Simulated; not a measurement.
Sublimation growth of silicon carbide: vapour species, transport through an inert gas, growth rate and heat balance: one step, computed by a small program.

One-dimensional transport from source to seed; both surfaces are in equilibrium with SiC and carbon. Silicon is in excess in the vapour, so the carbon flux sets the growth. Molar volume of SiC 12.47 cm^3/mol; masses 28.09, 68.18 and 52.11 g/mol for Si, Si2C and SiC2.

Question. Transport and growth rate. log10(p_i/Pa) = A_i - B_i/T. D = D0 (T_m/273)^n (1e5/p) at the mean temperature T_m. Flux of species i: J_i = (p_source - p_seed)/(R_d + R_i), R_d = k_B T_m L/D, R_i = 2 sqrt(2 pi m_i k_B T_m)/alpha for the two surfaces. Growth rate = (J_Si2C + 2 J_SiC2) V_m/N_A. Excess silicon = (J_Si + 2 J_Si2C + J_SiC2)/(J_Si2C + 2 J_SiC2) - 1.

Inputs (values chosen for the exercise, of the order of those over SiC in contact with graphite):
```
quantity,value,unit
A(Si),12.83,-
B(Si),27500,K
A(Si2C),14.91,-
B(Si2C),34110,K
A(SiC2),15.09,-
B(SiC2),34120,K
seed temperature T,2320,K
source less seed temperature,16,K
gap L,2.1,cm
inert gas pressure p,1100,Pa
diffusivity at 273 K and 1e5 Pa,0.089,cm^2/s
temperature exponent of D,1.67,-
sticking coefficient alpha,1,-
boule length,2.9,cm
```

Constants: k_B = 1.380649e-23 J/K; u = 1.6605390666e-27 kg; N_A = 6.02214076e+23 1/mol.

Give: D; R_d/R_i for SiC2; fluxes; growth rate; excess silicon per SiC grown; time for the boule at this rate.

Answer.

D = 290.0 cm^2/s

R_d/R_i for SiC2 = 88.02

fluxes (1/(cm^2 s)): Si 8.300e+15, Si2C 1.785e+15, SiC2 2.680e+15

growth rate = 0.005326 mm/h

excess silicon per SiC grown = 1.036

time for the boule at this rate = 5445 h

Diffusion through the gas limits the rate. These fluxes carry 1.0 silicon atoms per SiC beyond what growth needs; they must escape or react with the walls, and the source is left rich in carbon.
